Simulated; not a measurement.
Worked calculation: crystal pulling from the melt: segregation, interface stability, heat balance and point-defect regime. Computed by a small Python program that keeps every step. Command: `OMP_NUM_THREADS=1 python calculate.py 3016549 3016550 out.jsonl pull walk`. One thread of a shared host (Intel(R) Xeon(R) Processor @ 2.30GHz), about 0.01 s of CPU time with the checks. Intermediate numbers are printed to about 7 digits and carried at full precision; extremes and crossings named in words are read from the listed rows.

A dilute solute; steady pulling with a flat interface unless it is found unstable.

Inputs (values chosen for the exercise, modelled on phosphorus in silicon):
```
quantity                         value          unit
equilibrium coefficient k0        0.33             -
initial melt concentration C0    3e+16        1/cm^3
diffusivity in the melt D      0.00016        cm^2/s
kinematic viscosity nu          0.0035        cm^2/s
crystal rotation                     5           rpm
pull rate V                        1.1        mm/min
gradient in the melt G_L            16          K/cm
solid conductivity k_S            23.3       W/(m K)
melt conductivity k_L             64.4       W/(m K)
latent heat per volume L          4250        J/cm^3
melting point T_m                 1685             K
interface energy gamma             0.4         J/m^2
frozen fraction g                 0.86             -
critical ratio xi_c               0.14  mm^2/(min K)
```

Loss from the melt surface: none.

Constants: k_B = 1.380649e-23 J/K.

## Boundary layer and effective coefficient

delta = 1.61 D^(1/3) nu^(1/6) omega^(-1/2), omega = 2 pi rpm/60; k_eff = k0/[k0 + (1 - k0) exp(-V delta/D)] (Burton, Prim and Slichter); the melt at the interface is enriched by k_eff/k0.

boundary layer delta = 470.6643 micrometre

V delta/D = 0.5393028

k_eff = 0.4578795

enrichment at the interface = 1.387514

k_eff has moved 19.1 % of the way from k0 to 1. A 10 % ripple of V gives striations of 2.92 % in C_s, since d ln k_eff/d ln V = (1 - k_eff) V delta/D.

## Concentration at the frozen fraction g

Axial profile: C_s = k_eff C0 (1 - g)^(k_eff - 1); bulk melt C_L = C_s/k_eff. Usable fraction: the g at which C_s has changed by 30 % from its first value (0.99 at most).

C_s = 3.988173e+16 1/cm^3

C_L = 8.710092e+16 1/cm^3

usable fraction = 0.3836617

C_s rises along the crystal.

## Heat balance and the ratio V/G

k_S G_S = k_L G_L + L V; the largest rate for this G_S, with G_L = 0, is k_S G_S/L. Voronkov: the crystal grows vacancy-rich if V/G_S > xi_c and interstitial-rich if below; at fixed G_L the neutral rate solves V = xi_c G_S(V).

gradient in the solid G_S = 77.66381 K/cm

largest rate = 2.554682 mm/min

V/G_S = 0.1416361 mm^2/(min K)

neutral pull rate = 1.077878 mm/min

V/G_S is 1.01 xi_c: near the neutral point, where both annihilate. Latent heat makes up 43 % of the flux.

## Constitutional supercooling

Liquidus slope per concentration (van 't Hoff): |m| = k_B T_m^2 (1 - k0)/L. Solute gradient at the interface: G_C = (V/D) C_s (1 - k0)/k0. Constitutional supercooling sets in when |m| G_C > G_L. Critical C_s from the equality.

|m| = 6.179722e-21 K cm^3

|m| G_C = 0.005733571 K/cm

critical C_s = 1.112932e+20 1/cm^3

ratio |m| G_C/G_L = 3.583482e-04

The interface is stable by this test, with a margin of 2800.

## Morphological stability

Liquidus slope per concentration (van 't Hoff): |m| = k_B T_m^2 (1 - k0)/L. Solute gradient at the interface: G_C = (V/D) C_s (1 - k0)/k0. Constitutional supercooling sets in when |m| G_C > G_L. Mullins-Sekerka for a thick solute layer: a ripple of wave number w grows if S(w) = -Gam w^2 - G* + |m| G_C (w* - V/D)/(w* - (1 - k0) V/D) > 0, Gam = gamma T_m/L, G* = (k_S G_S + k_L G_L)/(k_S + k_L), w* = V/(2D) + sqrt((V/(2D))^2 + w^2). The critical C_s is that at which the maximum of S over w is zero.

critical C_s, Mullins-Sekerka = 2.336592e+20 1/cm^3

wavelength at onset = 392.6971 micrometre

ratio to the constitutional value = 2.099491

The full theory allows 2.10 times more solute: the weighted gradient G* replaces G_L, and capillarity and lateral diffusion help. At g the interface is stable.

## Along the crystal

Axial profile: C_s = k_eff C0 (1 - g)^(k_eff - 1); bulk melt C_L = C_s/k_eff.

Axial profile:
```
g     C_s (1/cm^3)  C_s/C_s(0)  the same for k0, no loss  C_s over constitutional limit  C_s over Mullins-Sekerka limit
0.00  1.373639e+16    1.000000                   1.00000                   1.234252e-04                    5.878813e-05
0.20  1.550277e+16    1.128592                   1.16126                   1.392966e-04                    6.634780e-05
0.40  1.811929e+16    1.319073                   1.40812                   1.628068e-04                    7.754582e-05
0.60  2.257376e+16    1.643355                   1.84765                   2.028314e-04                    9.660978e-05
0.75  2.912470e+16    2.120260                   2.53151                   2.616934e-04                    1.246461e-04
0.85  3.841760e+16    2.796777                   3.56467                   3.451927e-04                    1.644173e-04
0.92  5.401693e+16    3.932397                   5.43162                   4.853568e-04                    2.311783e-04
0.97  9.192978e+16    6.692429                  10.47922                   8.260142e-04                    3.934354e-04
```

C_s changes by a factor 6.69 up to g = 0.97, against 10.5 for k0 without loss. Neither limit is reached.

Checks made by the program: the striation formula against a difference (relative difference below 1e-10).
